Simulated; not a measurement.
From one barrier to a miniband: Kronig-Penney superlattice by transfer matrices.

Wells (width a, potential 0, mass mw) alternate with barriers (width b, height V0, mass mb); period d = a + b; c = hbar^2/2m0. The vector (psi, psi'/m) is continuous, and a layer of thickness t carries it by M = [[cos kt, (m/k) sin kt], [-(k/m) sin kt, cos kt]] with k = sqrt(m (E - V)/c); for E < V, k = i kappa gives [[cosh, (m/kappa) sinh], [(kappa/m) sinh, cosh]] of kappa t. A Bloch state obeys cos(q d) = tr(Mb Mw)/2.

Constants: hbar^2/2m0 = 3.80998211 eV angstrom^2.

Values chosen for the exercise (near those of a GaAs superlattice with barriers of AlAs, Gamma valley only: the X edge of AlAs, about 0.2 eV up, is left out; not measured data): a = 47 angstrom (well width); b = 8 angstrom (barrier width); V0 = 0.985 eV (barrier height); mw = 0.069 m0 (mass in the wells); mb = 0.151 m0 (mass in the barriers).

Transmission through N barriers separated by wells, between leads of the well material: T = 4/[(M11 + M22)^2 + (u M12 - M21/u)^2] with u = k/mw and M the product over all layers; twelve evenly spaced energies around the first miniband.

Transmission:
```
E (eV),tr M/2 of a period,N = 1,N = 2,N = 4,N = 8
0.063004,2.377,0.0856,0.00412,9.76e-06,5.47e-11
0.073306,1.780,0.0969,0.00839,7.44e-05,5.95e-09
0.083608,1.238,0.108,0.0193,0.00115,5.04e-06
0.093911,0.750,0.118,0.0560,0.487,0.202
0.104213,0.311,0.127,0.274,0.126,0.286
0.114515,-0.081,0.136,0.857,0.607,0.300
0.124818,-0.430,0.145,0.187,0.126,0.465
0.135120,-0.737,0.153,0.0770,0.736,0.418
0.145422,-1.006,0.161,0.0454,0.0112,0.00232
0.155724,-1.240,0.169,0.0320,0.00192,8.32e-06
0.166027,-1.440,0.176,0.0252,0.000652,4.62e-07
0.176329,-1.609,0.183,0.0212,0.000311,6.77e-08
```

What does the comparison show?

5 of the energies lie in the miniband (|tr M/2| <= 1); there T for N = 8 runs between 0.202 and 0.465. In the gaps it falls with N: at E = 0.1763 eV from 0.000311 (N = 4) to 6.77e-08 (N = 8), a slope of ln T of -2.11 a period, against -2 arccosh|tr M/2| = -2.11.

Computed by a small Python program: `OMP_NUM_THREADS=1 python calculate.py 1251075 1251076 out.jsonl` (the numbers bound the seed that draws the inputs); one thread of a shared host (Intel(R) Xeon(R) Processor @ 2.30GHz), about 0.04 s for the whole set of steps.
